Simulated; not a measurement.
p-channel MOS with a buried SiGe layer: buried and surface channels: two steps of the calculation.

Gate, insulator, undoped silicon cap (tc), undoped SiGe layer (tw), n-type body with full ionisation. One permittivity for all semiconductor layers. u is the upward band bending at the top of the SiGe layer, where the buried holes p2 sit as a sheet; the surface holes p1 sit at the insulator. Each sheet is one two-dimensional band: p = D Vt ln(1 + exp(eta)), D = m m0 q/(pi hbar^2). E0 = Eg - Vt ln(Nc/Nd) is the height of the Fermi level above the valence edge in the neutral body. Cox = eps0 eox/tox.

Values chosen for this exercise; band and dielectric values close to those of silicon:
- T = 300 K (temperature)
- Eg = 1.1 eV (band gap)
- eps_r = 11.5 (relative permittivity)
- Nc = 2.77e19 cm^-3 (conduction-band density of states at T)
- eox = 22.5 (relative permittivity of the gate insulator (close to hafnium oxide))
- tox = 9 nm (insulator thickness)
- Nd = 3.5e17 cm^-3 (donor density of the body below the channel)
- Vfb = 0.18 V (flat-band voltage)
- x = 0.31 (germanium fraction of the buried layer)
- kv = 0.83 eV (valence-band offset per unit of x)
- tc = 2.5 nm (silicon cap thickness)
- tw = 10.6 nm (thickness of the SiGe layer)
- m1 = 0.46 m0 (density-of-states mass of holes at the surface)
- m2 = 0.32 m0 (density-of-states mass of holes in the SiGe)
- u1 = 76 cm^2/(V s) (hole mobility at the surface)
- u2 = 150 cm^2/(V s) (hole mobility in the SiGe)
- Eq = 0.02 eV (quantisation energy, taken equal in both channels)
- Vg = -1.47 V (gate voltage)

Constants: q = 1.602176634e-19 C, kB = 1.380649e-23 J/K, hbar = 1.054571817e-34 J s, m0 = 9.1093837015e-31 kg, Vt = kB T/q, eps0 = 8.8541878128e-14 F/cm where lengths are in cm. Results are converted to the units shown.

Question 1. New u. Depletion below the SiGe: u - Vt = q Nd W^2/(2 eps0 eps_r) + q Nd W tw/(eps0 eps_r); N_dep = Nd W; eta2 = (u + kv x - Eq - E0)/Vt; us = u + q (N_dep + p2) tc/(eps0 eps_r); eta1 = (us - Eq - E0)/Vt; Vg = Vfb - us - q (N_dep + p1 + p2)/Cox. Newton step u(new) = u - (Vg(u) - Vg)/s, s = dVg/du by central differences over 1e-6 V.

u at the start = 0.75 V

Find: W; N_dep; p2; us; p1; Vg(u); s; u after iteration 1.

Answer 1.

W = 41.77 nm
N_dep = 1.462e12 cm^-2
p2 = 2.416e12 cm^-2
us = 0.9025 V
p1 = 8.660e10 cm^-2
Vg(u) = -1.009 V
s = -9.534
u after iteration 1 = 0.7983 V

Question 2. Hole sheets and mean mobility. Share p2/(p1 + p2); mean mobility (u1 p1 + u2 p2)/(p1 + p2); field in the cap q (N_dep + p2)/(eps0 eps_r).

converged u = 0.77358200 V

Give: p2; p1; share in the SiGe; mean mobility; field in the cap; drop across the cap.

Answer 2.

p2 = 4.3483e12 cm^-2
p1 = 3.0969e12 cm^-2
share in the SiGe = 58.405 %
mean mobility = 119.22 cm^2/(V s)
field in the cap = 0.91868 MV/cm
drop across the cap = 0.22967 V

The drop across the cap is 0.893 of the offset kv x = 0.257 eV, so the surface is the shallower well for holes.

Range of the model: Fixed quantisation energies and sheet charges are rough: real levels rise with the field, and thin caps let the two channels merge.

Computed by a small program: `OMP_NUM_THREADS=1 python calculate.py 2042131 2042132 out.jsonl`, one thread of a shared Intel Xeon 2.30GHz, about 0.02 s for the whole run.
